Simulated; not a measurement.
Worked calculation: Monte Carlo simulation of one carrier in a uniform electric field. Computed by a small Python program that keeps every step. Command: `OMP_NUM_THREADS=1 python calculate.py 3014101 3014102 out.jsonl mcfl walk`. One thread of a shared host (Intel(R) Xeon(R) Processor @ 2.30GHz), about 2 s of CPU time with the checks. Intermediate numbers are printed to about 6 digits and carried at full precision; extremes and crossings named in words are read from the listed rows.

The force e F acts along +z. Flights end at the constant total rate Gamma; the part of Gamma that the real rates do not fill is self-scattering, which leaves k unchanged. One valley, no impurities and no intervalley scattering.

Inputs (values chosen for the exercise, modelled on Ga2O3):

| quantity | value | unit |
|---|---|---|
| effective mass m | 0.28 | m_0 |
| static permittivity eps_s | 10.2 | - |
| high-frequency permittivity eps_inf | 3.6 | - |
| density rho | 5880 | kg/m^3 |
| sound velocity v_l | 6890 | m/s |
| acoustic deformation potential D_A | 7 | eV |
| optical phonon energy hbar w | 44.4 | meV |
| lattice temperature T | 300 | K |
| electric field F | 1.2 | kV/cm |
| energy E_max up to which Gamma must cover the rates | 1 | eV |
| seed of the random numbers | 56858 | - |

Crystal: polar. Band: parabolic.

starting wave vector (1/nm): 0.15  -0.2  0.029

Constants: k_B = 1.380649e-23 J/K; e = 1.602176634e-19 C; hbar = 1.054571817e-34 J s; m_0 = 9.1093837015e-31 kg; hbar = 6.582119569e-16 eV s; eps_0 = 8.8541878128e-12 F/m; k_B = 8.617333262e-05 eV/K.

## Total rate Gamma

Parabolic band: E = hbar^2 k^2/(2 m), speed v = hbar k/m, states per spin, volume and energy g(E) = m k/(2 pi^2 hbar^2). Masses are multiplied by m_0 and all formulas are in SI units. Phonon occupation N_q = 1/(exp(hbar w/(k_B T)) - 1). Acoustic deformation potential (elastic, equipartition, absorption and emission together): 1/tau = 2 pi k_B T D_A^2 g(E)/(hbar rho v_l^2). Polar optical, unscreened: W = e^2 w (1/eps_inf - 1/eps_s) m (1 + 2 alpha E') ln|(k + k')/(k - k')| / (4 pi eps_0 hbar^2 k), times N_q for absorption (E' = E + hbar w) and N_q + 1 for emission (E' = E - hbar w > 0), with alpha = 0 for a parabolic band; mean cosine of the angle <cos> = (k^2 + k'^2)/(2 k k') - 1/ln|(k + k')/(k - k')|. Gamma is 1.05 times the largest total rate on the grid E = (j + 1/2) E_max/400, j = 0..399.

largest total rate = 219.812 1e12/s

energy of the largest rate = 133.75 meV

Gamma = 230.802 1e12/s

## Flight 1

Random numbers (0.02 to 0.98, from up to 60 sets tried for early real events), one row a flight:
```
       r1      r2      r3      r4
1  0.9771  0.1074  0.1562  0.9290
2  0.0597  0.4428  0.3237  0.3285
3  0.3049  0.0221  0.4653  0.7893
4  0.7971  0.6931  0.7755  0.3250
5  0.9204  0.5318  0.5488  0.3561
6  0.9463  0.7892  0.6189  0.0689
7  0.1701  0.4621  0.9781  0.7108
```

Flight: t = -ln(r1)/Gamma; k_z grows by e F t/hbar; E follows from the band; dz = (E_end - E_start)/(e F). Use row 1 of the random numbers.

flight time t = 0.100373 fs

k at the end of the flight (1/nm): 0.150000  -0.200000  0.029018

energy at the end = 8.61900 meV

displacement dz = 0.00120387 nm

## Scattering event 1

Choice: with cumulative rates in the order acoustic, absorption, emission, the process is the first whose sum exceeds r2 Gamma; if none, self-scattering. Final state: E' = E, E + hbar w or E - hbar w gives k'. Isotropic processes: cos(theta) = 1 - 2 r3 from the z axis, phi = 2 pi r4, k' (sin theta cos phi, sin theta sin phi, cos theta). Polar processes: cos(b) = [1 + xi - (1 + 2 xi)^r3]/xi, xi = 2 k k'/(k - k')^2, b from the old direction n; new direction cos b n + sin b (cos phi e1 + sin phi e2), e1 = (z x n)/|z x n|, e2 = n x e1.

cumulative rates (1e12/s): acoustic 0.3252, absorption 48.0051, emission 48.0051

r2 Gamma = 24.7882 1e12/s

Process chosen: absorption

k after event 1, the start of the next flight (1/nm): 0.557299  -0.271776  -0.072099

## Flight 2

Use row 2 of the random numbers.

flight time t = 12.2114 fs

k at the end of the flight (1/nm): 0.557299  -0.271776  -0.069872

energy at the end = 52.9760 meV

displacement dz = -0.358397 nm

## Scattering event 2

The formulas are those given above.

cumulative rates (1e12/s): acoustic 0.806, absorption 43.331, emission 150.209

r2 Gamma = 102.199 1e12/s

Process chosen: emission

k after event 2, the start of the next flight (1/nm): 0.128796  -0.160642  0.143638

## All printed flights

Drift estimate: sum dz / sum t.

Flights:

| flight | t (fs) | E at the end (meV) | dz (nm) | process | k_x (1/nm) | k_y (1/nm) | k_z (1/nm) |
|---|---|---|---|---|---|---|---|
| 1 | 0.1004 | 8.6190 | 0.001204 | absorption | 0.557299 | -0.271776 | -0.072099 |
| 2 | 12.2114 | 52.9760 | -0.358397 | emission | 0.128796 | -0.160642 | 0.143638 |
| 3 | 5.1463 | 8.6128 | 0.306625 | absorption | 0.446276 | -0.340427 | -0.273029 |
| 4 | 0.9826 | 52.9995 | -0.110879 | self-scattering | 0.446276 | -0.340427 | -0.272850 |
| 5 | 0.3594 | 52.9946 | -0.040538 | emission | 0.031801 | -0.209940 | 0.134450 |
| 6 | 0.2391 | 8.5962 | 0.013296 | self-scattering | 0.031801 | -0.209940 | 0.134494 |
| 7 | 7.6748 | 8.6477 | 0.428995 | self-scattering | 0.031801 | -0.209940 | 0.135893 |

drift estimate from these flights = 8995.54 m/s

3 of the 7 flights end in self-scattering. So few flights say little about the drift velocity: the estimate is noise at this length.

## Low-field mobility from the linear Boltzmann equation

On the grid E_j = (j + 1/2) hbar w/12 up to 20 k_B T + 2 hbar w, solve (sum of rates) l(E) = v(E) + W_abs <cos> l(E + hbar w) + W_em <cos> l(E - hbar w); mu_0 = e sum g v l exp(-E/k_B T)/(3 k_B T sum g exp(-E/k_B T)).

low-field mobility mu_0 = 117.031 cm^2/(V s)

## Long runs: velocity against field

Each row: 250 carriers from a thermal start, 1600 flights each, the first half discarded, random numbers not printed; the error is the standard error over ten groups; the mean energy is taken at the ends of flights, which sample time evenly. Fields at which more than 0.02 % of the events exceed Gamma are left out.

Monte Carlo results:

| F (kV/cm) | drift velocity (1e5 m/s) | error (1e5 m/s) | mu_0 F (1e5 m/s) | mean energy (meV) | real events (%) |
|---|---|---|---|---|---|
| 0.3 | -0.014300 | 0.012 | 0.0035109 | 38.4 | 38.8 |
| 0.6 | -0.009790 | 0.011 | 0.0070218 | 38.4 | 38.8 |
| 1.2 | -0.000747 | 0.011 | 0.0140437 | 38.9 | 38.8 |
| 2.4 | 0.005540 | 0.013 | 0.0280873 | 39.4 | 38.7 |
| 4.8 | 0.035300 | 0.011 | 0.0561747 | 38.9 | 38.8 |

At the lowest field the drift velocity is -4.07 +/- 3.42 of the ohmic value mu_0 F, at the highest 0.63 +/- 0.20. The mean energy goes from 38 to 39 meV against the parabolic-band thermal value 3 k_B T/2 = 39 meV. Only 39 to 39 % of the events are real; the rest is the price of a constant Gamma.

Checks made by the program: energy gained in the printed flights against e F dz (relative difference 2e-09).
